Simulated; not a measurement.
Inside a calculation: Schottky barriers and band offsets from neutrality levels. Values are carried at full precision from step to step, so a last printed digit may differ when a step is redone from the rounded ones.

Pinning factor S = 1/(1 + 0.1 (eps - 1)^2); depth of the neutrality level below vacuum PhiN = chi + Eg - EN. Barrier for electrons phi_n = S (WM - PhiN) + (PhiN - chi), for holes phi_p = Eg - phi_n; effective work function PhiN + S (WM - PhiN).

Constants: e^2/(4 pi eps0) = 14.39964547 eV angstrom.

Inputs chosen for the exercise:
```
symbol  value  unit      meaning
Eg1     1.39   eV        gap of material 1, near GaAs
chi1    4.07   eV        its electron affinity
eps1    11.13            its optical dielectric constant
EN1     0.52   eV        its neutrality level above the valence top
WM      4.46   eV        work function of a metal
Eg2     5.29   eV        gap of material 2, near Si3N4
chi2    2.12   eV        its electron affinity
eps2    3.67             its optical dielectric constant
EN2     2.59   eV        its neutrality level above the valence top
dl      2      angstrom  width of the interface dipole layer
ei      1                its dielectric constant
```

## Barrier of a metal contact

Compare with the Schottky-Mott value WM - chi (S = 1) and full pinning (S = 0).

S = 0.0888
PhiN = 4.940 eV
phi_n = 0.827 eV
phi_p = 0.563 eV
phi_n for S = 1 and S = 0 (eV): [0.390, 0.870]

The barrier lies 9 % of the way from the pinned to the Schottky-Mott value.

## Band offsets of two materials

Offset of the conduction edges, dEc = Ec(2) - Ec(1) = (chi1 - PhiN1) - (chi2 - PhiN2) + S (PhiN1 - PhiN2), PhiN = chi + Eg - EN, S = 1/(1 + 0.1 (eps - 1)^2) of the material with the wider gap; dEv = Ev(1) - Ev(2) = Eg2 - Eg1 - dEc.

Compare with the affinity rule (S = 1) and aligned neutrality levels (S = 0).

PhiN1, PhiN2 (eV): [4.940, 4.820]

S = 0.5838
dEc = 1.900 eV
dEv = 2.000 eV
dEc for S = 1 and S = 0 (eV): [1.950, 1.830]

As a gate insulator on material 1, material 2 should offer 1 eV at each edge; it does at both (smaller barrier 1.90 eV, for electrons).

## The density of gap states that S implies

S and PhiN are those of material 1, from the metal contact. In the picture of a dipole layer, S = 1/(1 + 4 pi (e^2/4 pi eps0) D dl/ei) with D states per area and energy. The charge in the gap states is D (WM - PhiN) S electrons missing per area, and the dipole step is (1 - S)(WM - PhiN). 1 angstrom^-2 = 1e16 cm^-2.

D = 2.835e+14 1/(cm^2 eV)
electrons missing from the gap states (negative: in excess) = -1.21e+13 cm^-2
dipole step = -0.437 eV

A surface holds about 1e15 atoms per cm^2, so 1.2 % of an electron per atom makes this step.

## Checks

- Offset for S = 1 against the difference of the affinities (eV): both 1.950.

A small program: `OMP_NUM_THREADS=1 python calculate.py 1881288 1881289 out.jsonl`; about 0.01 s, one thread, shared Intel(R) Xeon(R) Processor @ 2.30GHz.
